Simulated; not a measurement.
Worked calculation: hydrogen passivation and dissociation of interface defects with a spread of activation energies. Computed by a small Python program that keeps every step. Command: `OMP_NUM_THREADS=1 python calculate.py 3007197 3007198 out.jsonl passivation walk`. One thread of a shared host (Intel(R) Xeon(R) Processor @ 2.30GHz), about 0.01 s of CPU time with the checks. Intermediate numbers are printed to about 6 digits and carried at full precision; extremes and crossings named in words are read from the listed rows.

All defects start passivated and lose hydrogen by HP -> P + H; no hydrogen is supplied. Activation energies are normally distributed.

Inputs (values chosen for the exercise, close to those used for dangling bonds at Si/SiO2):

| quantity | value | unit |
|---|---|---|
| defect density N_0 | 1.2e+12 | cm^-2 |
| mean dissociation energy E_d | 2.62 | eV |
| spread s_d | 0.1 | eV |
| prefactor k_d0 | 3.2e+12 | 1/s |
| anneal temperature T | 780 | K |
| anneal time t | 370 | s |

Ambient: vacuum.

Constants: k_B = 8.617333262e-05 eV/K.

## Sites at the mean energies

b = k_d0 exp(-E_d/k_B T); the active share of one kind of site is 1 - exp(-b t).

dissociation rate b = 3.77280e-05 1/s

active share, single energy = 0.0138624

## A five-point average

Gauss-Hermite nodes for a unit normal variable, z = 0, +/-1.355626, +/-2.856970 with weights 0.533333, 0.222076, 0.011257; the energy is E_d + s_d z.

Nodes:

| z | weight | energy (eV) | rate (1/s) | active share |
|---|---|---|---|---|
| -2.856970 | 0.011257 | 2.33430 | 2.64622e-03 | 6.24351e-01 |
| -1.355626 | 0.222076 | 2.48444 | 2.83510e-04 | 9.95843e-02 |
| 0.000000 | 0.533333 | 2.62000 | 3.77280e-05 | 1.38624e-02 |
| 1.355626 | 0.222076 | 2.75556 | 5.02065e-06 | 1.85592e-03 |
| 2.856970 | 0.011257 | 2.90570 | 5.37902e-07 | 1.99004e-04 |

active share, five points = 0.0369513

Caution: the spread exceeds 1.3 k_B T, so the integrand is step-like and five points are a rough average.

## Average over the spread

Full average: z from -5 to 5 in steps of 0.125 with normalised weights exp(-z^2/2), energy = mean + spread x z.

active share = 0.0370027

active defects = 4.44032e+10 cm^-2

The spread changes the active share from 0.0139 to 0.0370: the weakly bound tail dissociates first.

## Isochronal anneals

The formulas are those given above.

Same time, other temperatures:

| T (K) | b (1/s) | active share, single energy | active share, spread |
|---|---|---|---|
| 700 | 4.38511e-07 | 1.62236e-04 | 6.37943e-04 |
| 750 | 7.93460e-06 | 2.93150e-03 | 9.29786e-03 |
| 800 | 9.99715e-05 | 3.63137e-02 | 8.27698e-02 |
| 850 | 9.34921e-04 | 2.92431e-01 | 3.76042e-01 |
| 900 | 6.82018e-03 | 9.19819e-01 | 7.97576e-01 |
| 950 | 4.03620e-02 | 1.00000e+00 | 9.78891e-01 |
| 1000 | 1.99954e-01 | 1.00000e+00 | 9.99443e-01 |
| 1050 | 8.50557e-01 | 1.00000e+00 | 9.99997e-01 |
| 1100 | 3.17186e+00 | 1.00000e+00 | 1.00000e+00 |

Hydrogen is lost over a window: solving the same formulas, the share goes from 10 to 90 % within 114 K with the spread and 75 K without, since weakly bound sites go early and strongly bound ones late; half is lost near 864 K, where k_B T ln(k_d0 t) is about E_d.

## Isothermal kinetics

Times are decades about 1/b of the mean site. The last column is the part of the change still to come; rows stop once it is below 1e-5.

Against time:

| t (s) | active share, single energy | active share, spread | unreacted part |
|---|---|---|---|
| 3.00e+01 | 1.13120e-03 | 0.003373 | 9.96627e-01 |
| 3.00e+02 | 1.12546e-02 | 0.030612 | 9.69388e-01 |
| 3.00e+03 | 1.07014e-01 | 0.197235 | 8.02765e-01 |
| 3.00e+04 | 6.77561e-01 | 0.628067 | 3.71933e-01 |
| 3.00e+05 | 9.99988e-01 | 0.946346 | 5.36538e-02 |
| 3.00e+06 | 1.00000e+00 | 0.998459 | 1.54099e-03 |

A single energy finishes within about two decades of time. With the spread the unreacted part is 0.97 at 300 s and still 0.054 at 300000 s, where one energy leaves 1.2e-5: a width of s/k_B T = 1.49 in ln(rate) stretches the decay markedly.

Checks made by the program: the average on a grid twice as fine (relative difference 1e-06).
